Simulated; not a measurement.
Liquidus of a compound AB in a simple-solution melt, liquid-phase epitaxy and vapour pressures: one step, computed by a small program. Command: `OMP_NUM_THREADS=1 python calculate.py 3020899 3020900 out.jsonl liq35 walk`. One thread of a shared host (Intel(R) Xeon(R) Processor @ 2.30GHz), about 0.04 s of CPU time with the checks.

x is the atom fraction of B in the melt. The melt is a simple solution: R T ln gamma_B = W (1 - x)^2, R T ln gamma_A = W x^2, W = a + b T. The solid AB is stoichiometric.

Question. Layer thickness. Semi-infinite melt (Hsieh): step d = 2 dT sqrt(D t/pi)/(C_S m); ramp d = (4/3) c sqrt(D/pi) t^(3/2)/(C_S m); supercooling is their sum. A melt of depth w can give at most w (undercooling)/(C_S m).

Inputs (values chosen for the exercise, modelled on GaAs for the melt):
```
quantity                     value    unit
saturation temperature T      1114       K
step dT                          6       K
cooling rate c                 1.1   K/min
growth time t                  0.5     min
diffusivity in the melt D  3.6e-05  cm^2/s
melt depth w                   7.7      mm
```

Growth programme: ramp cooling.

C_S = 2.214232e+22 1/cm^3

slope m = 5.675400e-20 K cm^3

Give: thickness d; largest thickness from this melt; sqrt(D t)/w.

Answer.

thickness d = 0.1082 micrometre

largest thickness from this melt = 3.370 micrometre

sqrt(D t)/w = 0.04268

The layer uses 3 % of what the melt could give.
